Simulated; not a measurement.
# From temperature above which the surface stays bare back to total pressure p

Model: silicon, its oxide and volatile SiO: active and passive oxidation, oxide removal in vacuum and hydrogen. Computed by a small Python program. Command: `OMP_NUM_THREADS=1 python calculate.py 3002216 3002217 out.jsonl sioeq inv`. One thread of a shared host (Intel(R) Xeon(R) Processor @ 2.30GHz), about 0.01 s of CPU time with the checks.

Ideal gases, pure solids, standard pressure 1e5 Pa; N_Si = 49.9 atoms/nm^3, N_ox = 22.1 SiO2/nm^3, masses SiO 44.085 u and O2 31.998 u.

Inputs (values chosen for the exercise, modelled on the Si-O-H system):

| quantity | value | unit |
|---|---|---|
| dH of Si + SiO2 -> 2 SiO(g) | 687.2 | kJ/mol |
| dS of Si + SiO2 -> 2 SiO(g) | 330 | J/(mol K) |
| temperature T | 1210 | K |
| oxidant fraction y | 0.083 | ppm |
| gas diffusivity of the oxidant at 273 K and 1e5 Pa | 0.21 | cm^2/s |
| diffusivity ratio D(SiO)/D(oxidant) | 0.79 | - |
| boundary layer delta | 0.64 | cm |

Ambient: O2 in an inert gas.

Constants: R = 8.314462618 J/(mol K); k_B = 1.380649e-23 J/K.

Method:
- At the Si/SiO2 contact p_eq(SiO) = 1e5 Pa x exp[-(dH - T dS)/(2 R T)].
- Wagner's model: across one boundary layer the oxidant flows in and SiO out, 2 Si + O2 -> 2 SiO, so p_SiO(surface) = 2 p_ox/ratio of diffusivities. Oxide forms when this reaches p_eq: p_c = (1/2) [D(SiO)/D(ox)] p_eq. D = D0 (T/273)^1.75 (1e5/p); etch rate when active = 2 D p_ox/(delta k_B T N_Si). The oxidant pressure at the surface is taken as zero.
- p_ox = y p.

Task: A run gave the result below. Find the total pressure p, known to lie between 3400 and 7100 Pa.

temperature above which the surface stays bare = 1082.194 K

Result:

Each step takes the trial c = (a f_b - b f_a)/(f_b - f_a), f being the result less the target and a, b, c the logarithms of the listed values; c replaces end b, the old b replaces a if the sign of f changed, and otherwise f_a is halved.

Scan of the range:

| total pressure p (Pa) | temperature above which the surface stays bare (K) |
|---|---|
| 3400 | 1070.56 |
| 3840 | 1073.94 |
| 4350 | 1077.44 |
| 4910 | 1080.85 |
| 5550 | 1084.32 |
| 6280 | 1087.85 |
| 7100 | 1091.38 |

False position (Illinois rule, in the logarithm of the input) inside the bracket:

| step | end a | end b | trial | temperature above which the surface stays bare (K) |
|---|---|---|---|---|
| 1 | 4910.00 | 5550.00 | 5148.58 | 1082.19 |
| 2 | 5550.00 | 5148.58 | 5149.05 | 1082.19 |
| 3 | 5550.00 | 5149.05 | 5149.06 | 1082.19 |
| 4 | 5149.05 | 5149.06 | 5149.06 | 1082.19 |

Temperature above which the surface stays bare rises at every point of a 13-point scan of the range (every second point is shown), so one value fits; it is bracketed by 4910 and 5550. Answer: total pressure p = 5149 Pa.
